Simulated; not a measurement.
Comparisons within one model: k.p theory built from an empirical-pseudopotential calculation at Gamma. A value that a table varies takes the place of the one given here.

Empirical pseudopotential on the fcc lattice, atoms at +/- tau, tau = a (1,1,1)/8, no spin-orbit coupling. H(G,G') = c (2 pi/a)^2 |k + G|^2 delta + VS(q) cos(q.tau) + i VA(q) sin(q.tau), q = G - G', c = hbar^2/2m0; k and G in units of 2 pi/a; VS at |q|^2 = 3, 8, 11 and VA at 3, 4, 11, in rydberg, zero elsewhere. The basis is fixed: all 59 G with |G|^2 up to Gcut. Energies are counted from the fourth level at Gamma.

k.p in the lowest n states at Gamma: H_nm = (E_n + c k^2) delta + 2 c k.<n|G|m>, k in 1/angstrom; with all states of the basis it is exact.

Empirical pseudopotential on the fcc lattice, atoms at +/- tau, tau = a (1,1,1)/8, no spin-orbit coupling. H(G,G') = c (2 pi/a)^2 |k + G|^2 delta + VS(q) cos(q.tau) + i VA(q) sin(q.tau), q = G - G', c = hbar^2/2m0; k and G in units of 2 pi/a; VS at |q|^2 = 3, 8, 11 and VA at 3, 4, 11, in rydberg, zero elsewhere. The basis holds all G with |G|^2 up to a cut-off. Energies are counted from the fourth level at Gamma.

For a multiplet A of d_A states, W(B) = (4 c/(3 d_A)) sum over n in A, m in B and i = x, y, z of |<n|G_i|m>|^2 (G in 1/angstrom, <n|G_i|m> = sum_G c_n(G)* G_i c_m(G)); the mean inverse mass of A is 1 + sum_B W(B)/(E_A - E_B). Multiplets with W = 0 are left out.

Valence parameters: D(u) = c + 4 c^2 sum_m <n|u.G|m><m|u.G|n'>/(0 - E_m) on the valence triplet, in units of c, has eigenvalues L, M, M along [100] and (L + 2M + 2N)/3, (L + 2M - N)/3 twice along [111]; g1 = -(L + 2M)/3, g2 = -(L - M)/6, g3 = -N/6.

Constants: hbar^2/2m0 = 3.80998211 eV angstrom^2; Ry = 13.60569312 eV.

Inputs chosen for the exercise (near those of GaAs; shifted at random, so the results belong to these values and not to a real crystal): a = 5.625 angstrom (lattice constant); VS = (-0.234, 0.011, 0.061) Ry (symmetric form factors); VA = (0.069, 0.05, 0.009) Ry (antisymmetric form factors); Gcut = 12 (2 pi/a)^2 (largest |G|^2 of the fixed basis); VS3 = -0.234 Ry; VS8 = 0.011 Ry; VS11 = 0.061 Ry; VA3 = 0.069 Ry; VA4 = 0.05 Ry; VA11 = 0.009 Ry.

## How many bands a k.p model needs: band 5 from Gamma to K

Band 5 (counted from below) at k = f (0.75, 0.75, 0) 2 pi/a; n ends on whole multiplets.

Energies (eV):
```
f      n = 8  n = 15  n = 27  n = 59 (exact)
0.000  1.505   1.505   1.505           1.505
0.125  2.186   2.173   2.172           2.172
0.250  3.018   2.934   2.928           2.926
0.375  3.694   3.424   3.409           3.406
0.500  4.390   3.681   3.660           3.654
0.625  5.197   3.613   3.595           3.580
0.750  6.147   3.284   3.268           3.240
0.875  7.252   2.889   2.872           2.826
1.000  8.517   2.546   2.525           2.458
```

With n = 8 the band stays within 0.05 eV of the exact one up to f = 0.125 (error at K: +6.059 eV). With n = 15 the band stays within 0.05 eV of the exact one up to f = 0.750 (error at K: +0.088 eV). With n = 27 the band stays within 0.05 eV of the exact one up to f = 0.875 (error at K: +0.067 eV). A smaller basis can only raise a level. The exact band has its minimum on these points at f = 0.000; n = 8 puts it at f = 0.000.

## Convergence with the plane-wave basis

E_s is the lowest empty singlet, Ep its W to the valence triplet, m its mass.

Results:
```
cut-off  plane waves  E_s (eV)  Ep (eV)  m (m0)    g1    g2    g3
8                 27     1.438    18.14  0.0737  5.78  1.76  2.49
11                51     1.467    18.48  0.0738  5.74  1.84  2.43
12                59     1.505    18.47  0.0756  5.71  1.76  2.40
16                65     1.505    18.48  0.0755  5.73  1.76  2.40
19                89     1.504    18.48  0.0755  5.73  1.77  2.40
20               113     1.507    18.48  0.0757  5.72  1.76  2.40
24               137     1.508    18.48  0.0757  5.72  1.76  2.40
```

Against the last row, E_s errs most, by -0.069 eV, at cut-off 8, and by -0.001 eV in the last row but one. Ep varies by 1.8 % over the table and m by 2.7 %: the mass, near E_s/Ep, inherits the errors of both. Local form factors fix the converged values only roughly. The gap is a difference of two levels, so it need not converge steadily, and here it does not.

## What each form factor does (empirical-pseudopotential levels)

Lowest empty singlet and triplet at Gamma and the valence width there (fixed basis); lowest empty level at X = (1,0,0) and L = (1/2,1/2,1/2) from the valence top, these levels and that top with all |k + G|^2 up to 21. Singlet and triplet count orbital degeneracy. VS3 is VS at |q|^2 = 3, and so on. The row for a keeps the form factors fixed, so it is no model of a real expansion, which changes them too. Each row changes one parameter from the base and keeps the others.

Results:
```
case                singlet (eV)  triplet (eV)  X (eV)  L (eV)  width (eV)
base                       1.505         4.494   1.814   1.733      12.310
a = 5.681 angstrom         1.546         4.518   1.949   1.818      12.045
VS3 = -0.244 Ry            1.485         4.626   2.067   1.838      12.301
VS8 = 0.001 Ry             1.054         4.577   1.776   1.522      12.459
VS11 = 0.051 Ry            1.011         4.332   1.571   1.406      12.513
VA3 = 0.059 Ry             1.420         4.381   1.616   1.646      12.285
VA4 = 0.04 Ry              1.498         4.318   1.827   1.577      12.285
VA11 = -0.001 Ry           1.725         4.497   1.933   1.802      12.231
```

The largest shifts from the base row, up to three for each result and ties (the steps differ in size, so this ranks the rows, not the parameters). singlet (eV): VS11 -0.494, VS8 -0.451, VA11 +0.220. triplet (eV): VA4 -0.176, VS11 -0.162, VS3 +0.132. X (eV): VS3 +0.254, VS11 -0.243, VA3 -0.198. L (eV): VS11 -0.327, VS8 -0.211, VA4 -0.156. width (eV): a -0.265, VS11 +0.202, VS8 +0.149.

(a small program, `OMP_NUM_THREADS=1 python calculate.py 1080639 1080640 out.jsonl`, Intel(R) Xeon(R) Processor @ 2.30GHz, 1 thread, shared host, about 0.3 s.)
